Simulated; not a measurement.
Worked calculation: virtual-crystal alloy A(1-x)B(x) in sp3s* tight binding. Values are carried at full precision from step to step, so a last printed digit may differ when a step is redone from the rounded ones.

Virtual crystal: a(x) = (1 - x) aA + x aB (Vegard); the six levels are averaged linearly; the seven couplings follow Harrison's rule, V(x) a(x)^2 = (1 - x) V_A aA^2 + x V_B aB^2. No spin-orbit coupling and no disorder. Gaps are measured from the top of the valence band at Gamma; the Delta value is the minimum on (kx,0,0) for kx from 0.5 to 1.

Inputs chosen for the exercise (A near a published set for AlAs, B for GaAs; such sets place X and L only to about 0.5 eV; not measured data): aA = 5.665 angstrom (lattice constant of A); aB = 5.652 angstrom (of B); pA = (-7.52, 0.983, -1.163, 3.596, 7.507, 6.726, -6.65, 1.879, 4.291, 5.117, 5.497, 4.519, 4.984) eV (order Esa, Epa, Esc, Epc, Exa, Exc, Vss, Vxx, Vxy, Vsapc, Vscpa, Vxapc, Vpaxc); pB = (-8.35, 1.042, -2.658, 3.67, 8.591, 6.762, -6.447, 1.948, 5.086, 4.467, 5.802, 4.835, 4.805) eV (the same for B); x = 0.63 (fraction of B).

## Parameters of the alloy

Form a(x) and the thirteen parameters.

a(x) = 5.6568 angstrom

parameters (eV): Esa -8.0429, Epa 1.0202, Esc -2.1048, Epc 3.6426, Exa 8.1899, Exc 6.7487, Vss -6.5223, Vxx 1.9224, Vxy 4.7910, Vsapc 4.7082, Vscpa 5.6888, Vxapc 4.7177, Vpaxc 4.8714

Against a plain linear average the 1/a^2 rule changes Vss by -0.2 meV and Vxy by -0.8 meV.

## Levels at Gamma

The parameters stand in the order Esa, Epa, Esc, Epc, Exa, Exc, Vss, Vxx, Vxy, Vsapc, Vscpa, Vxapc, Vpaxc. At k = 0 the s levels are the roots of [[Esa, Vss], [Vss, Esc]] and the p levels those of [[Epa, Vxx], [Vxx, Epc]]; the direct gap runs from the lower p root to the lower of the two upper roots.

s roots (eV): -12.2402  2.0924

p roots (eV): 0.0044  4.6584

direct gap = 2.0880 eV

The lowest empty level at Gamma is s-like.

## The Hamiltonian at L

sp3s* tight binding, nearest neighbours only: anion (a) at 0, cation (c) at a/4 (1,1,1), orbitals s, px, py, pz, s* on each; k in units of 2 pi/a. With phases e_j = exp(i (pi/2) k.n_j) for n = (1,1,1), (1,-1,-1), (-1,1,-1), (-1,-1,1): g0 = (e1+e2+e3+e4)/4, g1 = (e1+e2-e3-e4)/4, g2 = (e1-e2+e3-e4)/4, g3 = (e1-e2-e3+e4)/4. The diagonal holds the levels Esa, Epa, Exa (s*) and Esc, Epc, Exc. Anion-cation block: <sa|sc> = Vss g0; <sa|xc> = Vsapc g1; <xa|sc> = -Vscpa g1; <xa|xc> = Vxx g0; <xa|yc> = <ya|xc> = Vxy g3, <xa|zc> = <za|xc> = Vxy g2, <ya|zc> = <za|yc> = Vxy g1; <s*a|xc> = Vxapc g1; <xa|s*c> = -Vpaxc g1; y and z take g2 and g3 in place of g1; s-s* and s*-s* vanish.

k = (1/2,1/2,1/2); parameters in the order Esa, Epa, Esc, Epc, Exa, Exc, Vss, Vxx, Vxy, Vsapc, Vscpa, Vxapc, Vpaxc.

g0, g1, g2, g3: 0.3536-0.3536i  -0.3536+0.3536i  -0.3536+0.3536i  -0.3536+0.3536i

H (eV):
```
                  sa               xa               ya               za              s*a               sc
sa           -8.0429                0                0                0                0  -2.3060+2.3060i
xa                 0           1.0202                0                0                0   2.0113-2.0113i
ya                 0                0           1.0202                0                0   2.0113-2.0113i
za                 0                0                0           1.0202                0   2.0113-2.0113i
s*a                0                0                0                0           8.1899                0
sc   -2.3060-2.3060i   2.0113+2.0113i   2.0113+2.0113i   2.0113+2.0113i                0          -2.1048
xc   -1.6646-1.6646i   0.6797+0.6797i  -1.6939-1.6939i  -1.6939-1.6939i  -1.6680-1.6680i                0
yc   -1.6646-1.6646i  -1.6939-1.6939i   0.6797+0.6797i  -1.6939-1.6939i  -1.6680-1.6680i                0
zc   -1.6646-1.6646i  -1.6939-1.6939i  -1.6939-1.6939i   0.6797+0.6797i  -1.6680-1.6680i                0
s*c                0   1.7223+1.7223i   1.7223+1.7223i   1.7223+1.7223i                0                0

                  xc               yc               zc             s*c
sa   -1.6646+1.6646i  -1.6646+1.6646i  -1.6646+1.6646i               0
xa    0.6797-0.6797i  -1.6939+1.6939i  -1.6939+1.6939i  1.7223-1.7223i
ya   -1.6939+1.6939i   0.6797-0.6797i  -1.6939+1.6939i  1.7223-1.7223i
za   -1.6939+1.6939i  -1.6939+1.6939i   0.6797-0.6797i  1.7223-1.7223i
s*a  -1.6680+1.6680i  -1.6680+1.6680i  -1.6680+1.6680i               0
sc                 0                0                0               0
xc            3.6426                0                0               0
yc                 0           3.6426                0               0
zc                 0                0           3.6426               0
s*c                0                0                0          6.7487
```

## Levels at L

Diagonalise H; four bands are filled. The top of the valence band is the lower p root at Gamma.

levels (eV): -10.6142  -6.6471  -1.2723  -1.2723  2.0670  3.6829  5.9351  5.9351  9.2610  11.7040

gap from the valence top to L = 2.0626 eV

## The three valleys

The same at Gamma, along Delta and at L.

gaps (eV): Gamma 2.0880, Delta 2.1359, L 2.0626

position of the Delta minimum = 1.000 2 pi/a

In this model the alloy is indirect, with its lowest valley at L and the next 25 meV above. So small a spacing lies within the error of the model, so its order says little about the real alloy. The bowing from disorder and bond relaxation, left out here, lowers real gaps, by tenths of an eV in badly matched pairs.

## Checks

- Direct gap from the blocks against the full matrix: both 2.08804.

A small program; command `OMP_NUM_THREADS=1 python calculate.py 1451613 1451614 out.jsonl`; about 0.06 s on one thread of a shared Intel(R) Xeon(R) Processor @ 2.30GHz.
